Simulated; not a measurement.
Deep trap from a strong local potential in a two-band host (Koster-Slater model with semi-elliptic bands). From attractive threshold back to half-width of the conduction band W_c. Computed by a small Python program. Command: `OMP_NUM_THREADS=1 python calculate.py 3023513 3023514 out.jsonl deeptrap inv`. One thread of a shared host (Intel(R) Xeon(R) Processor @ 2.30GHz), about 0.03 s of CPU time with the checks.

The valence band spans -2 W_v to 0 and the conduction band E_g to E_g + 2 W_c. The orbital at the impurity site has weight f_v in the valence band and 1 - f_v in the conduction band, each spread as a semi-ellipse (2/(pi W^2)) sqrt(W^2 - x^2) about the band centre. The impurity adds U to this orbital. Spin is left out.

Inputs (values chosen for the exercise, with a gap close to that of GaP): gap E_g = 2.32 eV; half-width of the valence band W_v = 3.2 eV; valence weight f_v of the site orbital = 0.52.

Impurity: repulsive, acceptor-like.

Method. In the gap G(E) = f_v (2/W_v^2)[x - sqrt(x^2 - W_v^2)] - (1 - f_v)(2/W_c^2)[y - sqrt(y^2 - W_c^2)], x = E + W_v, y = E_g + W_c - E. G falls across the gap from G(0) to G(E_g). A repulsive U binds if U > 1/G(0), an attractive one if U < 1/G(E_g); the vacancy level (U infinite) solves G(E) = 0 (bisection).

Question. A run gave the result below. Find the half-width of the conduction band W_c, known to lie between 3.7 and 8.3 eV.

attractive threshold = -10.36066 eV

Answer.

Each step takes the trial c = (a f_b - b f_a)/(f_b - f_a), f being the result less the target and a, b, c the logarithms of the listed values; c replaces end b, the old b replaces a if the sign of f changed, and otherwise f_a is halved.

Scan of the range:
```
half-width of the conduction band W_c (eV),attractive threshold (eV)
3.70,-6.4249
4.23,-8.1211
4.84,-10.5784
5.54,-14.3947
6.34,-21.0064
7.25,-34.9665
8.30,-84.4048
```

False position (Illinois rule, in the logarithm of the input) inside the bracket:
```
step,end a,end b,trial,attractive threshold (eV)
1,4.23000,4.84000,4.78256,-10.3184
2,4.84000,4.78256,4.79185,-10.3600
3,4.84000,4.79185,4.79214,-10.3613
4,4.79185,4.79214,4.79200,-10.3607
5,4.79214,4.79200,4.79200,-10.3607
```

Attractive threshold falls at every point of a 13-point scan of the range (every second point is shown), so one value fits; it is bracketed by 4.23 and 4.84. Answer: half-width of the conduction band W_c = 4.792 eV.
